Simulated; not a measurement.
Changing the time t: diffusion-limited precipitation (Ham) of oxygen in silicon, with curvature and internal gettering. Computed by a small Python program. Command: `OMP_NUM_THREADS=1 python calculate.py 3002367 3002368 out.jsonl oxyprecip sweep`. One thread of a shared host (Intel(R) Xeon(R) Processor @ 2.30GHz), about 0.03 s of CPU time with the checks.

N equal spheres grow from a supersaturated solution; each draws the steady flux of an isolated sphere, and the matrix concentration C falls as they grow.

Inputs (values chosen for the exercise, modelled on interstitial oxygen and iron in Czochralski silicon):
```
quantity                                 value    unit
oxygen concentration C0                  1e+18  1/cm^3
solubility prefactor                   8.9e+22  1/cm^3
solubility energy                         1.52      eV
diffusion prefactor                       0.13  cm^2/s
diffusion energy                          2.53      eV
oxygen density in the precipitate C_p  4.6e+22  1/cm^3
interface energy gamma                    0.34   J/m^2
precipitate density N                  4.6e+08  1/cm^3
starting radius r0                         2.9      nm
temperature T                              875       C
```

Constants: k_B = 8.617333262e-05 eV/K; k_B = 1.380649e-23 J/K.

Method:
- C* and D are prefactor x exp(-energy/(k_B T)); S = C0/C*; capillary length l = 2 gamma/(C_p k_B T); critical radius r_c = l/ln S (strain ignored).
- Temperatures in kelvin are T(C) + 273.15.
- dr/dt = D (C - C* exp(l/r))/(C_p r), C = C0 - (4 pi/3) N C_p (r^3 - r0^3), integrated adaptively (tolerance 1e-10); oxygen precipitated = C0 - C, its share of the excess = (C0 - C)/(C0 - C*).

One run for each value:
```
time t (h)  radius r (nm)  oxygen precipitated (1/cm^3)  share of the excess precipitated
0.1                  3.16                    6.2657e+11                        6.3867e-07
0.3                  3.62                    2.0304e+12                        2.0696e-06
1                    4.90                    8.2528e+12                        8.4121e-06
3                    7.43                    3.4202e+13                        3.4862e-05
10                  12.83                    1.8506e+14                        1.8864e-04
30                  21.85                    9.2227e+14                        9.4007e-04
100                 39.62                    5.5099e+15                        5.6163e-03
300                 68.19                    2.8105e+16                        2.8647e-02
1000               120.93                    1.5676e+17                        1.5979e-01
```

What does the table show, and why?

Over the rows, radius r (nm) rises from 3.16 to 121 (exponent d ln y / d ln x 0.12 between the first rows and 0.48 between the last); oxygen precipitated (1/cm^3) rises from 6.27e11 to 1.57e17 (exponent d ln y / d ln x 1.1 between the first rows and 1.4 between the last); share of the excess precipitated rises from 6.39e-7 to 0.160 (exponent d ln y / d ln x 1.1 between the first rows and 1.4 between the last). At the high end the exponent of radius r is 0.48, close to 0.50: diffusion-limited growth of an isolated sphere. At the high end the exponent of oxygen precipitated is 1.43, close to 1.5: the volume grows as t^(3/2).
